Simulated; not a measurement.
# From one set of inputs to another, one input at a time

Model: transient enhanced diffusion after implantation: plus-n interstitials, dissolving clusters and loss to the surface. Computed by a small Python program. Command: `OMP_NUM_THREADS=1 python calculate.py 3024120 3024121 out.jsonl ted ladder`. One thread of a shared host (Intel(R) Xeon(R) Processor @ 2.30GHz), about 0.02 s of CPU time with the checks.

The implant leaves n Q interstitials in clusters at depth R_p. While clusters last they hold the free interstitials at a supersaturation S = C_I/C_I*; interstitials drain to the surface, and the part f_I of the dopant diffusion that uses interstitials speeds up in proportion to S.

The inputs printed are set A. Set A is modelled on phosphorus in silicon; the values taken over come from a set modelled on boron in silicon. Inputs not listed in the table keep their values of set A, so the rows need not describe a real material.

Inputs (values chosen for the exercise, modelled on phosphorus in silicon):

| quantity | value | unit |
|---|---|---|
| dopant prefactor D0 | 4.1 | cm^2/s |
| dopant activation energy E | 3.66 | eV |
| interstitial share f_I of the diffusion | 1 | - |
| prefactor of D_I C_I* | 1.3e+26 | 1/(cm s) |
| activation energy of D_I C_I* | 4.94 | eV |
| prefactor S0 of the supersaturation | 4e-05 | - |
| energy E_S of the supersaturation | 1.47 | eV |
| implant dose Q | 1.9e+14 | 1/cm^2 |
| interstitials kept per ion n | 2 | - |
| depth of the damage R_p | 16 | nm |
| surface recombination length L_s | 23 | nm |
| starting width of the dopant profile sigma_0 | 9.1 | nm |
| anneal (peak) temperature T | 1100 | C |
| ramp rate | 250 | C/s |

Anneal: spike.

Constants: k_B = 8.617333262e-05 eV/K.

Method:
- D* = D0 exp(-E/(k_B T)); D_I C_I* = P0 exp(-E_I/(k_B T)); S = 1 + S0 exp(E_S/(k_B T)); flux to the surface J = D_I C_I* (S - 1)/(R_p + L_s); D/D* = f_I S + (1 - f_I)/S, taking vacancies as depleted to 1/S. 1 nm = 1e-7 cm.
- Temperatures in kelvin are T(C) + 273.15.
- The clusters last tau = n Q/J. If they dissolve fully at this T, the extra budget is (D/D* - 1) D* tau.
- Spike: T rises from 600 C to the peak at the ramp rate and falls back at a third of that rate, without hold. Trapezoid rule with 4000 equal temperature steps each way. Integrate dN/dt = -J while N > 0 from N = n Q, and d(Dt)/dt = D* (D/D*) while N > 0, D* afterwards; sigma^2 = sigma_0^2 + 2 (Dt).

Each row keeps all changes above it:

| input moved | from | to | budget (Dt) with the transient (cm^2) | final width sigma (nm) | duration tau (s) |
|---|---|---|---|---|---|
| set A | - | - | 1.7187e-12 | 20.653 | 1.5508 |
| surface recombination length L_s (nm) | 23 | 4.8 | 1.7187e-12 | 20.653 | 0.8271 |
| ramp rate (C/s) | 250 | 25 | 3.4838e-12 | 27.921 | 0.8271 |
| depth of the damage R_p (nm) | 16 | 75 | 7.2972e-12 | 39.271 | 3.1731 |
| prefactor S0 of the supersaturation and energy E_S of the supersaturation (eV) | 4e-05, 1.47 | 3.8e-05, 1.54 | 8.3098e-12 | 41.770 | 1.8486 |
| anneal (peak) temperature T (C) | 1100 | 1025 | 9.2758e-12 | 44.022 | 9.7230 |
| implant dose Q (1/cm^2) | 1.9e+14 | 5.5e+13 | 3.5963e-12 | 28.321 | 2.8146 |
| prefactor of D_I C_I* (1/(cm s)) and activation energy of D_I C_I* (eV) | 1.3e+26, 4.94 | 1.4e+26, 4.91 | 2.7854e-12 | 25.296 | 1.9987 |

Which inputs carry the difference?

Budget (Dt) with the transient goes from 1.72e-12 to 2.79e-12, a factor 1.62 in all. The largest single move comes from implant dose Q (a factor 0.388), but it runs against the net change; the largest move in the direction of the net change is depth of the damage R_p (a factor 2.09). Final width sigma goes from 20.7 to 25.3, a factor 1.22 in all. The largest single move comes from implant dose Q (a factor 0.643), but it runs against the net change; the largest move in the direction of the net change is depth of the damage R_p (a factor 1.41). Duration tau goes from 1.55 to 2.00, a factor 1.29 in all. The largest single move comes from anneal (peak) temperature T (a factor 5.26), and implant dose Q works against it (a factor 0.289). The single moves hold for this order of the switches; the total does not depend on the order.

Caution (all rows): a constant S is a simplification: real clusters ripen, so S falls during the anneal; extrinsic diffusion, dopant clustering and the effect of the surface on the dopant profile are ignored.

Extremes, crossings and ranges named in words are read from the listed rows.
